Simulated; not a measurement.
Inputs raised by 2 %, one at a time: dopants and charged point defects at anneal temperature: Fermi-level effect, clustering and pairing. Computed by a small Python program. Command: `OMP_NUM_THREADS=1 python calculate.py 3001178 3001179 out.jsonl pairing sens`. One thread of a shared host (Intel(R) Xeon(R) Processor @ 2.30GHz), about 0.04 s of CPU time with the checks.

Boltzmann statistics and full ionisation of active dopants. Energies are counted from the valence band; the defect (a vacancy or self-interstitial) has five charge states, with all degeneracy factors one.

Inputs (values chosen for the exercise, with bands modelled on 4H-SiC): gap at 0 K E_g0 = 3.3 eV; Varshni alpha = 0.000318 eV/K; Varshni beta = 706 K; electron mass m_e = 0.383 m_0; valleys M_c = 3; hole mass m_h = 1.99 m_0; anneal temperature T = 1280 K; total dopant density N = 5.8e+20 cm^-3; formation enthalpy of the neutral defect H_f = 3.93 eV; formation entropy S_f = 2.2 k_B; site density N_s = 3.4e+22 cm^-3; intrinsic dopant diffusivity D_i = 7.2e-16 cm^2/s; anneal time t = 3000 s; dopant atoms per cluster k = 4; cluster binding energy E_b = 3 eV.

Dopant: acceptor. Second part: clustering of the dopant.

defect levels as fractions of E_g(T): (2+/+), (+/0), (0/-), (-/2-): [0.11, 0.19, 0.46, 0.89]

Constants: m_0 = 9.1093837015e-31 kg; k_B = 1.380649e-23 J/K; h = 6.62607015e-34 J s; k_B = 8.617333262e-05 eV/K.

Method:
- E_g = E_g0 - alpha T^2/(T + beta).
- N_c = 2 M_c (2 pi m_e k_B T/h^2)^(3/2) and N_v = 2 (2 pi m_h k_B T/h^2)^(3/2), masses in units of m_0.
- n_i = sqrt(N_c N_v) exp(-E_g/2 k_B T); E_i = E_g/2 + (k_B T/2) ln(N_v/N_c).
- p = A/2 + sqrt(A^2/4 + n_i^2) for an active density A.
- k ionised dopants and k carriers form one neutral cluster: C = N_s (A/N_s)^k (p/N_b)^k exp(E_b/k_B T), N_b the effective density of states of the majority band, and N = A + k C (60 bisections in ln A between ln N - 90 and ln N).
- chi = n/n_i (for acceptors n_i/p); E_F = E_i + k_B T ln chi; field enhancement h = 1 + A/sqrt(A^2 + 4 n_i^2).
- C_0 = N_s exp(S_f/k_B) exp(-H_f/k_B T). Ratios to the neutral state at E_F = E_i: r_+ = exp((E(+/0) - E_i)/k_B T), r_2+ = r_+ exp((E(2+/+) - E_i)/k_B T), r_- = exp((E_i - E(0/-))/k_B T), r_2- = r_- exp((E_i - E(-/2-))/k_B T); at other E_F state q scales as chi^(-q). The enhancement is sum r_q chi^(-q)/sum r_q. The charge on the defects is left out of neutrality.
- If every charge state of the defect carries the dopant equally well, D = D_i x enhancement x h x (active share A/N, a rough stand-in that overstates the dA/dN which immobile clusters call for), D_i being an input held fixed when T or H_f is moved; diffusion length 2 sqrt(D t).

Runs:
```
input moved                                           from         to  enhancement over intrinsic   D/D_i  diffusion length (nm)  all defects, doped (cm^-3)
base run                                                 -          -                      11.791  3.0973                 51.731                  8.4835e+09
total dopant density N (cm^-3)                     5.8e+20  5.916e+20                      11.847  3.0596                 51.415                  8.5238e+09
cluster binding energy E_b (eV)                          3       3.06                      10.534  2.5883                 47.289                  7.5789e+09
formation enthalpy of the neutral defect H_f (eV)     3.93     4.0086                      11.791  3.0973                 51.731                  4.1601e+09
gap at 0 K E_g0 (eV)                                   3.3      3.366                      13.550  3.5592                 55.454                  9.9508e+09
intrinsic dopant diffusivity D_i (cm^2/s)          7.2e-16  7.344e-16                      11.791  3.0973                 52.246                  8.4835e+09
anneal time t (s)                                     3000       3060                      11.791  3.0973                 52.246                  8.4835e+09
```

Exponents ln(y'/y) / ln(x'/x):
```
input                                         enhancement over intrinsic   D/D_i  diffusion length  all defects, doped
total dopant density N                                             0.239  -0.620            -0.310               0.239
cluster binding energy E_b                                        -5.694  -9.066            -4.533              -5.694
formation enthalpy of the neutral defect H_f                       0.000   0.000             0.000             -35.985
gap at 0 K E_g0                                                    7.019   7.019             3.510               8.056
intrinsic dopant diffusivity D_i                                   0.000   0.000             0.500               0.000
anneal time t                                                      0.000   0.000             0.500               0.000
```

Among the inputs moved here: enhancement over intrinsic answers most in size to gap at 0 K E_g0 (exponent +7.019), next to cluster binding energy E_b (-5.694); its exponent is below 0.0005 for formation enthalpy of the neutral defect H_f, intrinsic dopant diffusivity D_i, anneal time t. D/D_i answers most in size to cluster binding energy E_b (exponent -9.066), next to gap at 0 K E_g0 (+7.019); its exponent is below 0.0005 for formation enthalpy of the neutral defect H_f, intrinsic dopant diffusivity D_i, anneal time t. Diffusion length answers most in size to cluster binding energy E_b (exponent -4.533), next to gap at 0 K E_g0 (+3.510); its exponent is below 0.0005 for formation enthalpy of the neutral defect H_f. Its exponent +0.500 in intrinsic dopant diffusivity D_i: diffusion, sqrt(D t). Its exponent +0.500 in anneal time t: diffusion, sqrt(D t). all defects, doped answers most in size to formation enthalpy of the neutral defect H_f (exponent -35.985), next to gap at 0 K E_g0 (+8.056); its exponent is below 0.0005 for intrinsic dopant diffusivity D_i, anneal time t.
